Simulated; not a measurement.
Interface traps by the conductance method, one level: two steps of the calculation.

MOS capacitor on an n-type substrate; psi is the band bending, negative in depletion; only majority carriers are counted. The traps exchange electrons with the conduction band; their admittance lies in parallel with Cd, and that pair in series with Cox and Rs. w = 2 pi f.

Values chosen for this exercise:

| symbol | value | unit | meaning |
|---|---|---|---|
| Rs | 0 | ohm cm^2 | series resistance times area |
| f | 1.1e6 | Hz | signal frequency |

Task 1. Parallel conductance and capacitance. With x = w tau: Gp/w = Cit x/(1 + x^2), Cp = Cd + Cit/(1 + x^2).

Cd = 268.90842 nF/cm^2
tau = 5.3851588e-7 s
Cit = 252.85783 nF/cm^2

Wanted: x; Gp/w; Cp.

Result 1.

x = 3.722
Gp/w = 63.36 nF/cm^2
Cp = 285.9 nF/cm^2

The peak of Gp/w lies at x = 1 with the height 0.5 Cit; this frequency gives 0.251 Cit.

Task 2. What the bridge reads. Z = Rs + 1/(i w Cox) + 1/(Gp + i w Cp); the bridge reads 1/Z = Gm + i w Cm.

Cox = 359.70138 nF/cm^2
Gp/w = 63.362877 nF/cm^2
Cp = 285.93251 nF/cm^2

Find: Cm; Gm/w.

Result 2.

Cm = 161.21 nF/cm^2
Gm/w = 19.480 nF/cm^2

Computed by a small program: `OMP_NUM_THREADS=1 python calculate.py 2030013 2030014 out.jsonl`, one thread of a shared Intel Xeon 2.30GHz, about 0.01 s for the whole run.
